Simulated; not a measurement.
## Capacitances from the charging energies

Problem. A double dot with total capacitances C1, C2 and mutual capacitance Cm has EC1 = q^2 C2/(C1 C2 - Cm^2), EC2 = q^2 C1/(C1 C2 - Cm^2), ECm = q^2 Cm/(C1 C2 - Cm^2). Find C1, C2 and Cm.

Constants: q = 1.602176634e-19 C. Results are converted to the units shown.

EC1, EC2 and ECm (meV): 3.7179145  4.0992621  0.89251584

Solution. The capacitance matrix is q^2 times the inverse of the energy matrix.

C1 = 45.47 aF
C2 = 41.24 aF
Cm = 9.900 aF

A small program, about 0.01 s, one thread, Intel Xeon 2.30GHz (shared host): `OMP_NUM_THREADS=1 python calculate.py 2470130 2470131 out.jsonl`
